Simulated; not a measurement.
Electron mobility of a polar semiconductor by Rode's iterative solution of the Boltzmann equation. Changing the electron density n. Computed by a small Python program. Command: `OMP_NUM_THREADS=1 python calculate.py 3007883 3007884 out.jsonl rode sweep`. One thread of a shared host (Intel(R) Xeon(R) Processor @ 2.30GHz), about 0.02 s of CPU time with the checks.

The distribution is f(E) + e F l(E) (-df/dE) cos(theta) for a weak field F, theta counted from the force; l(E) is a mean free path. Elastic processes enter by their momentum rate, polar optical phonons by out- and in-scattering terms. One valley only: where upper valleys lie close, measured mobilities are lower. The density n is prescribed, even where a narrow-gap material would have more intrinsic carriers.

Inputs (values chosen for the exercise, modelled on 4H-SiC): effective mass m = 0.36 m_0; static permittivity eps_s = 9.7; high-frequency permittivity eps_inf = 6.5; density rho = 3210 kg/m^3; sound velocity v_l = 13300 m/s; acoustic deformation potential D_A = 12 eV; optical phonon energy hbar w = 121 meV; piezoelectric coupling K = 0.014; compensation ratio C = 0; temperature T = 250 K; grid points per phonon energy s = 8; iteration cap = 200.

Band: parabolic. Elastic processes: acoustic, piezoelectric, impurity.

Constants: k_B = 8.617333262e-05 eV/K; m_0 = 9.1093837015e-31 kg; e = 1.602176634e-19 C; hbar = 1.054571817e-34 J s; eps_0 = 8.8541878128e-12 F/m; k_B = 1.380649e-23 J/K; hbar = 6.582119569e-16 eV s.

Method:
- Parabolic band: E = hbar^2 k^2/(2 m), speed v = hbar k/m, states per spin, volume and energy g(E) = m k/(2 pi^2 hbar^2). Masses are multiplied by m_0 and all formulas are in SI units.
- The reduced Fermi level eta = E_F/(k_B T) solves n = 2 Z int g f dE with f = 1/(1 + exp(x - eta)) (Z = 1 unless valleys are given); screening length L_s = sqrt(eps_s eps_0 k_B T/(e^2 dn/deta)), dn/deta = 2 Z int g f (1 - f) dE.
- Integrals over x = E/(k_B T) use 160 Gauss-Legendre points in u = sqrt(x) from 0 to sqrt(max(eta, 0) + 32).
- N_I = n (1 + C)/(1 - C).
- Phonon occupation N_q = 1/(exp(hbar w/(k_B T)) - 1).
- Acoustic deformation potential (elastic, equipartition, absorption and emission together): 1/tau = 2 pi k_B T D_A^2 g(E)/(hbar rho v_l^2).
- Piezoelectric (elastic, unscreened, momentum relaxation): 1/tau = e^2 K^2 k_B T m (1 + 2 alpha E)/(2 pi eps_s eps_0 hbar^3 k), with alpha = 0 for a parabolic band.
- Singly charged impurities, momentum relaxation: 1/tau = N_I e^4 m (1 + 2 alpha E) Phi/(8 pi (eps_s eps_0)^2 hbar^3 k^3), with alpha = 0 for a parabolic band.
- Brooks-Herring: Phi = ln(1 + b) - b/(1 + b), b = 4 k^2 L_s^2.
- Polar optical, unscreened: W = e^2 w (1/eps_inf - 1/eps_s) m (1 + 2 alpha E') ln|(k + k')/(k - k')| / (4 pi eps_0 hbar^2 k), times N_q for absorption (E' = E + hbar w) and N_q + 1 for emission (E' = E - hbar w > 0), with alpha = 0 for a parabolic band; mean cosine of the angle <cos> = (k^2 + k'^2)/(2 k k') - 1/ln|(k + k')/(k - k')|.
- Energy grid E_j = (j + 1/2) hbar w/s, j = 0, 1, ..., up to (max(eta, 0) + 18) k_B T, so that E_j +/- hbar w are grid points; l = 0 beyond the grid; integrals are sums times the spacing.
- With f' = f(E'): out-scattering S_o = sum over absorption and emission of W (1 - f')/(1 - f); nu = sum of elastic rates; the in-scattering weights are c+ = W_abs <cos> (1 - f')/(1 - f) for E' = E + hbar w and c- likewise for emission.
- Iteration: l_new(E) = [v(E) + c+ l(E + hbar w) + c- l(E - hbar w)]/(nu + S_o), from l = 0.
- mu = e sum g v l f (1 - f) / (3 k_B T sum g f) over the grid; stop when mu changes by less than 1e-8 of itself.
- Self-energy RTA: l = v/(nu + S_o), the first iteration. Momentum RTA: l = v/(nu + S_o - c+ v(E + hbar w)/v - c- v(E - hbar w)/v), listed only where the denominator is positive on the whole grid. The polar-only value solves the same system with nu = 0; the elastic value takes l = v/nu.

One run for each value; columns: (1) electron density n (1/cm^3); (2) mobility mu (cm^2/(V s)); (3) elastic mobility (cm^2/(V s)); (4) polar-phonon mobility (cm^2/(V s)); (5) reduced Fermi level eta; (6) error of the self-energy RTA (%):
```
(1)          (2)     (3)    (4)      (5)      (6)
1.00e+14  2858.9  3875.3  12925  -10.627  -3.5460
4.20e+14  2796.5  3732.6  12924   -9.192  -3.5263
1.80e+15  2629.4  3410.1  12924   -7.736  -3.4708
7.50e+15  2303.2  2884.8  12921   -6.309  -3.3291
3.20e+16  1781.1  2141.7  12909   -4.856  -3.0061
1.30e+17  1179.6  1369.8  12861   -3.446  -2.5032
5.60e+17   659.5   749.8  12661   -1.949  -1.9088
2.40e+18   361.3   406.3  11966   -0.337  -1.5177
1.00e+19   220.4   244.7  10112    1.716  -1.6512
```

Over the rows, mobility mu (cm^2/(V s)) falls from 2860 to 220 (exponent d ln y / d ln x -0.015 between the first rows and -0.35 between the last); elastic mobility (cm^2/(V s)) falls from 3880 to 245 (exponent d ln y / d ln x -0.026 between the first rows and -0.36 between the last); polar-phonon mobility (cm^2/(V s)) falls from 12900 to 10100. At the low end the exponent of polar-phonon mobility is 0.00, close to 0: unscreened polar scattering of a classical gas does not depend on n.

Caution (rows 1.00e19): the gas is degenerate, and screening of the polar coupling, left out here, would raise the mobility.
